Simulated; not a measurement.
Crystal pulling from the melt: segregation, interface stability, heat balance and point-defect regime. Changing the pull rate V. Computed by a small Python program. Command: `OMP_NUM_THREADS=1 python calculate.py 3021478 3021479 out.jsonl pull sweep`. One thread of a shared host (Intel(R) Xeon(R) Processor @ 2.30GHz), about 0.04 s of CPU time with the checks.

A dilute solute; steady pulling with a flat interface unless it is found unstable.

Inputs (values chosen for the exercise, modelled on phosphorus in silicon):
```
quantity                         value          unit
equilibrium coefficient k0        0.36             -
initial melt concentration C0  5.7e+19        1/cm^3
diffusivity in the melt D      0.00011        cm^2/s
kinematic viscosity nu          0.0035        cm^2/s
crystal rotation                    12           rpm
gradient in the melt G_L            10          K/cm
solid conductivity k_S              20       W/(m K)
melt conductivity k_L             65.5       W/(m K)
latent heat per volume L          4220        J/cm^3
melting point T_m                 1685             K
interface energy gamma            0.32         J/m^2
frozen fraction g                  0.4             -
critical ratio xi_c               0.15  mm^2/(min K)
```

Loss from the melt surface: none.

Constants: k_B = 1.380649e-23 J/K.

Method:
- delta = 1.61 D^(1/3) nu^(1/6) omega^(-1/2), omega = 2 pi rpm/60; k_eff = k0/[k0 + (1 - k0) exp(-V delta/D)] (Burton, Prim and Slichter); the melt at the interface is enriched by k_eff/k0.
- Axial profile: C_s = k_eff C0 (1 - g)^(k_eff - 1); bulk melt C_L = C_s/k_eff. Usable fraction: the g at which C_s has changed by 30 % from its first value (0.99 at most).
- k_S G_S = k_L G_L + L V; the largest rate for this G_S, with G_L = 0, is k_S G_S/L. Voronkov: the crystal grows vacancy-rich if V/G_S > xi_c and interstitial-rich if below; at fixed G_L the neutral rate solves V = xi_c G_S(V).
- Liquidus slope per concentration (van 't Hoff): |m| = k_B T_m^2 (1 - k0)/L. Solute gradient at the interface: G_C = (V/D) C_s (1 - k0)/k0. Constitutional supercooling sets in when |m| G_C > G_L. Critical C_s from the equality.
- Mullins-Sekerka for a thick solute layer: a ripple of wave number w grows if S(w) = -Gam w^2 - G* + |m| G_C (w* - V/D)/(w* - (1 - k0) V/D) > 0, Gam = gamma T_m/L, G* = (k_S G_S + k_L G_L)/(k_S + k_L), w* = V/(2D) + sqrt((V/(2D))^2 + w^2).
- The critical C_s is that at which the maximum of S over w is zero.

One run for each value; columns: (1) pull rate V (mm/min); (2) k_eff; (3) V/G_S (mm^2/(min K)); (4) critical C_s (1/cm^3); (5) critical C_s, Mullins-Sekerka (1/cm^3); (6) gradient in the solid G_S (K/cm):
```
(1)      (2)     (3)        (4)        (5)    (6)
0.10  0.3694  0.0276  6.245e+20  1.020e+21   36.3
0.15  0.3742  0.0394  4.163e+20  6.998e+20   38.0
0.23  0.3818  0.0563  2.715e+20  4.768e+20   40.8
0.36  0.3943  0.0793  1.735e+20  3.257e+20   45.4
0.55  0.4129  0.1056  1.135e+20  2.332e+20   52.1
0.84  0.4417  0.1349  7.434e+19  1.727e+20   62.3
1.30  0.4882  0.1657  4.804e+19  1.322e+20   78.5
3.00  0.6555  0.2170  2.082e+19  9.069e+19  138.2
```

Give the missing row, pull rate V (mm/min) = 2.00.

Computed row; columns: (1) pull rate V (mm/min); (2) k_eff; (3) V/G_S (mm^2/(min K)); (4) critical C_s (1/cm^3); (5) critical C_s, Mullins-Sekerka (1/cm^3); (6) gradient in the solid G_S (K/cm):
```
(1)      (2)     (3)        (4)        (5)    (6)
2.00  0.5590  0.1940  3.122e+19  1.064e+20  103.1
```

Interpolating between the two neighbouring rows (the first column on a logarithmic scale, the others too where they are positive) misses most in critical C_s, Mullins-Sekerka (1/cm^3), by 2.3 %. Over the rows, k_eff rises from 0.369 to 0.656 (exponent d ln y / d ln x 0.031 between the first rows and 0.39 between the last); V/G_S (mm^2/(min K)) rises from 0.0276 to 0.217 (exponent d ln y / d ln x 0.88 between the first rows and 0.28 between the last); critical C_s (1/cm^3) falls from 6.24e20 to 2.08e19 (exponent d ln y / d ln x about -1.0 throughout). The exponent of critical C_s stays at -1: G_C is proportional to V. V/G_S grows more slowly than V because latent heat steepens G_S; its ceiling is k_S/L = 0.284 mm^2/(min K). It passes xi_c between 0.840 and 1.30 mm/min.

Caution (rows 0.100, 0.150, 0.230, 0.360, 0.550, 0.840, 1.30): the onset wavelength exceeds the stirred boundary layer, so flow cuts off the solute field assumed in this theory.

Extremes, crossings and ranges named in words are read from the listed rows.
